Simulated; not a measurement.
Thin film between two gates, subbands and threshold shift from confinement: two steps of the calculation.

Undoped body with a flat potential across it, hard walls, transport along x. One isotropic valley (g = 1, mx = my = mz = me). Non-parabolicity enters the subband edges through E (1 + al E) = gamma, so E = 2 gamma/(1 + sqrt(1 + 4 al gamma)); motion within a subband is taken as parabolic with the band-edge mass. Energies are counted from the bulk band edge.

Inputs (values chosen for the exercise); masses close to those of GaN:
- T = 300 K (temperature)
- me = 0.204 m0 (mass at the band edge)
- al = 0.19 1/eV (non-parabolicity)
- t = 3.5 nm (film thickness (along z))
- dl = 0.2 nm (widening of the box by penetration into the insulator)

Constants: q = 1.602176634e-19 C, kB = 1.380649e-23 J/K, hbar = 1.054571817e-34 J s, m0 = 9.1093837015e-31 kg, Vt = kB T/q, hbar^2/(2 m0) = 0.0380998212 eV nm^2. Results are converted to the units shown.

Task 1. Lowest subbands. gamma = C (pi k/(t + dl))^2/mz, C = hbar^2/(2 m0). List the 3 lowest, labelled by quantum numbers, with degeneracy g and N_k: N_k = g sqrt(mx my) m0 kB T/(pi hbar^2).

Wanted: E_k; g; N_k.

Result 1.

```
subband  E_k (eV)  g  N_k (cm^-2)
1          0.1314  1     2.203e12
2          0.4925  1     2.203e12
3           1.016  1     2.203e12
```

Task 2. Threshold shift. Each subband has N_k = g sqrt(mx my) m0 kB T/(pi hbar^2); without degeneracy n = exp(EF/Vt) sum N_k exp(-E_k/Vt). Classical value Nc times t, Nc = sum over valleys of 2 g (m m0 kB T/(2 pi hbar^2))^1.5 with m = (mx my mz)^(1/3). Threshold shift dVT = Vt ln(classical value/sum N_k exp(-E_k/Vt)). Use the subbands listed.

```
subband    E_k (eV)   N_k (cm^-2)
1        0.13136581  2.2030356e12
2        0.49249399  2.2030356e12
3         1.0157642  2.2030356e12
```

Find: shares; sum N_k exp(-E_k/Vt); Nc; classical value; dVT.

Result 2.

shares, subband 1 to 3 (%): 100.00  0.00  0.00
sum N_k exp(-E_k/Vt) = 1.3683e10 cm^-2
Nc = 2.3122e18 cm^-3
classical value = 8.0925e11 cm^-2
dVT = 105.48 mV

A small program, `OMP_NUM_THREADS=1 python calculate.py 2350069 2350070 out.jsonl`; Intel Xeon 2.30GHz, shared host, one thread, about 0.03 s.
